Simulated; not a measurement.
Formation energy of a charged point defect from supercell energies. Inputs raised by 10 %, one at a time. Computed by a small Python program. Command: `OMP_NUM_THREADS=1 python calculate.py 3018091 3018092 out.jsonl formation sens`. One thread of a shared host (Intel(R) Xeon(R) Processor @ 2.30GHz), about 0.01 s of CPU time with the checks.

The host is a compound AB. Making the defect adds n_A = 1, n_B = -1 atoms to the cell. All total energies are inputs. E_F is counted from the valence-band maximum (VBM); x = 0 is A-rich and x = 1 B-rich growth.

Inputs (values chosen for the exercise, with gap and screening modelled on ZnSe): gap E_g = 2.71 eV; E_VBM of the host cell = 4.719 eV; potential alignment dV = 0.099 eV; dielectric constant eps = 8.76; cell length L = 11 angstrom; mu_A of the pure element = -5.221 eV; mu_B of the pure element = -6.515 eV; formation enthalpy dH of AB = -0.91 eV; growth condition x = 0.71; Fermi level E_F = 2.19 eV; temperature T = 600 K; site density N_s = 3.1e+22 cm^-3.

Defect: A on a B site. Supercell lattice: fcc.

charge states q: [3, 2, 1, 0]

E(defect, q) - E(host), in the order of q (eV): [-15.284, -7.585, -1.894, 5.313]

Constants: e^2/(4 pi eps_0) = 14.39964548 eV angstrom; k_B = 8.617333262e-05 eV/K.

Method:
- dmu_A = x dH and dmu_B = (1 - x) dH, so that dmu_A + dmu_B = dH; mu = mu(element) + dmu.
- The reservoir term is sum n_i mu_i.
- Image-charge correction of a point charge in a neutralising background: E_corr = q^2 alpha e^2/(4 pi eps_0) / (2 eps L), alpha = 2.888282 for a fcc array with L the cube root of the volume.
- E_f(q, E_F) = [E(defect, q) - E(host)] - sum n_i mu_i + q (E_VBM + dV + E_F) + E_corr(q).
- eps(q/q-1) = E_f(q - 1, 0) - E_f(q, 0).
- E_f(q, E_F) = E_f(q, 0) + q E_F.
- c_q = N_s exp(-E_f(q, E_F)/k_B T), with all degeneracy factors one and no vibrational entropy.

Runs:
```
input moved                        from      to  level (+3/+2) (eV)  level (+1/0) (eV)  lowest formation energy (eV)  total concentration (cm^-3)
base run                              -       -               1.802              2.173                         4.401                    5.742e-15
dielectric constant eps            8.76   9.636               1.900              2.193                         4.398                    6.853e-15
cell length L (angstrom)             11    12.1               1.900              2.193                         4.398                    6.853e-15
growth condition x                 0.71   0.781               1.802              2.173                         4.530                    4.717e-16
Fermi level E_F (eV)               2.19   2.409               1.802              2.173                         4.401                    3.368e-15
temperature T (K)                   600     660               1.802              2.173                         4.401                    1.334e-11
formation enthalpy dH of AB (eV)  -0.91  -1.001               1.802              2.173                         4.439                    2.742e-15
potential alignment dV (eV)       0.099  0.1089               1.792              2.163                         4.401                    5.322e-15
```

Exponents ln(y'/y) / ln(x'/x):
```
input                        level (+3/+2)  level (+1/0)  lowest formation energy  total concentration
dielectric constant eps              0.556         0.094                   -0.007                1.856
cell length L                        0.556         0.094                   -0.007                1.856
growth condition x                   0.000         0.000                    0.304              -26.222
Fermi level E_F                      0.000         0.000                    0.000               -5.596
temperature T                        0.000         0.000                    0.000               81.323
formation enthalpy dH of AB          0.000         0.000                    0.091               -7.756
potential alignment dV              -0.058        -0.048                    0.000               -0.796
```

Among the inputs moved here: level (+3/+2) answers most in size to dielectric constant eps (exponent +0.556), and about equally to cell length L (+0.556); its exponent is below 0.0005 for growth condition x, Fermi level E_F, temperature T, formation enthalpy dH of AB. level (+1/0) answers most in size to dielectric constant eps (exponent +0.094), and about equally to cell length L (+0.094); its exponent is below 0.0005 for growth condition x, Fermi level E_F, temperature T, formation enthalpy dH of AB. lowest formation energy answers most in size to growth condition x (exponent +0.304), next to formation enthalpy dH of AB (+0.091); its exponent is below 0.0005 for Fermi level E_F, temperature T, potential alignment dV. total concentration answers most in size to temperature T (exponent +81.323), next to growth condition x (-26.222).

Caution (all rows): the largest image-charge correction in these energies, q^2 alpha e^2/(8 pi eps_0 eps L) with alpha = 2.888282, exceeds a quarter of the gap; the point-charge term alone is then a rough estimate, usually too large for a charge that is spread out. Caution (all rows): the one-electron levels are out of order (negative U): at least one middle charge state is skipped, and the transition past it moves two or more electrons at once.

Extremes, crossings and ranges named in words are read from the listed rows.
